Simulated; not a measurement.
Liquidus of a compound AB in a simple-solution melt, liquid-phase epitaxy and vapour pressures: one step, computed by a small program.

x is the atom fraction of B in the melt. The melt is a simple solution: R T ln gamma_B = W (1 - x)^2, R T ln gamma_A = W x^2, W = a + b T. The solid AB is stoichiometric.

Task: Slope of the liquidus. Liquidus (Vieland): f(x) = R T ln[4 x (1 - x)] + 2 W (1/2 - x)^2 + S_F (T_F - T) = 0. dx/dT = -(df/dT)/f', df/dT = R ln[4 x (1 - x)] + 2 b (1/2 - x)^2 - S_F, f' = (1 - 2x)[R T/(x (1 - x)) - 2 W]. Concentrations: C_L = x N_A/V_L in the melt, C_S = 4/a0^3 in the solid; m = dT/dC_L.

Inputs (values chosen for the exercise, modelled on InP for the melt):
```
quantity                      value       unit
entropy of fusion S_F          57.2  J/(mol K)
interaction slope b           -17.4  J/(mol K)
saturation temperature T        977          K
molar volume of the melt V_L   17.6   cm^3/mol
lattice constant a0           5.869   angstrom
```

solubility x = 0.01902482

W = 1.3002 kJ/mol

Constants: R = 8.314462618 J/(mol K); N_A = 6.02214076e+23 1/mol; k_B = 8.617333262e-05 eV/K.

Give: dx/dT; C_L; C_S; slope m; apparent heat of solution k_B T^2 d ln x/dT.

Result:

dx/dT = 2.0862e-04 1/K

C_L = 6.5097e+20 1/cm^3

C_S = 1.9786e+22 1/cm^3

slope m = 1.4009e-19 K cm^3

apparent heat of solution k_B T^2 d ln x/dT = 0.90197 eV

Cost: the run behind this took 0.06 s of wall time on one thread of Intel Xeon at 2.3 GHz. The host was shared, so the time is rough.
